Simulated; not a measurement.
## Charge stability of a double quantum dot, constant-interaction model with a charge sensor: a scan of gate 1

Capacitance matrix C = [[C1, -Cm], [-Cm, C2]], C1 = G1 + X1 + Cm + L1, C2 = G2 + X2 + Cm + L2. Gate charges n1 = (G1 V1 + X1 V2)/q, n2 = (X2 V1 + G2 V2)/q. The state (N1, N2) has U = (1/2) d^T E d with d = (N1 - n1, N2 - n2) and E = q^2 C^(-1). Leads at 0 V; no tunnel coupling, spin or level spacing. The sensor reads s1 <N1> + s2 <N2>.

Thermal means over all states within two electrons of the gate charges.

Parameters, values chosen for the exercise: gate 1 to dot 1 G1 = 1.8 aF; gate 2 to dot 2 G2 = 1.3 aF; gate 2 to dot 1 X1 = 0.28 aF; gate 1 to dot 2 X2 = 0.094 aF; between the dots Cm = 1.7 aF; dot 1 to leads and ground L1 = 9.1 aF; dot 2 to leads and ground L2 = 8.1 aF; sensor weight of dot 1 s1 = 0.73; sensor weight of dot 2 s2 = 0.17; temperature T = 1.6 K; voltage of gate 2 V2 = 74.2 mV.

Constants: q = 1.602176634e-19 C, kB = 1.380649e-23 J/K, Vt = kB T/q. Results are converted to the units shown.

A scan of gate 1:
```
V1 (mV)   <N1>   <N2>  sensor  N1 of the ground state  N2 of the ground state
-2.82    0.000  1.000   0.170                       0                       1
13.7     0.000  1.000   0.170                       0                       1
30.2     0.000  1.000   0.170                       0                       1
46.7     1.000  1.000   0.900                       1                       1
63.2     1.000  1.000   0.900                       1                       1
79.7     1.000  1.000   0.900                       1                       1
96.2     1.000  1.000   0.900                       1                       1
113      1.000  1.000   0.900                       1                       1
129      1.941  1.000   1.587                       2                       1
146      2.000  1.000   1.630                       2                       1
162      2.000  1.000   1.630                       2                       1
179      2.000  1.000   1.630                       2                       1
195      2.000  1.000   1.630                       2                       1
```

What does the comparison show?

The ground state changes 2 time(s) between the rows listed: (0,1) to (1,1); (1,1) to (2,1). Adding to dot 1 moves the sensor by s1 = 0.73, adding to dot 2 by s2 = 0.17, and a shift from dot 2 to dot 1 by 0.560. Far from triple points dot 1 gains an electron about every q/(G1 + X2 Cm/C2) = 88.3 mV.

A small program, `OMP_NUM_THREADS=1 python calculate.py 2470041 2470042 out.jsonl`; Intel Xeon 2.30GHz, shared host, one thread, about 0.01 s.
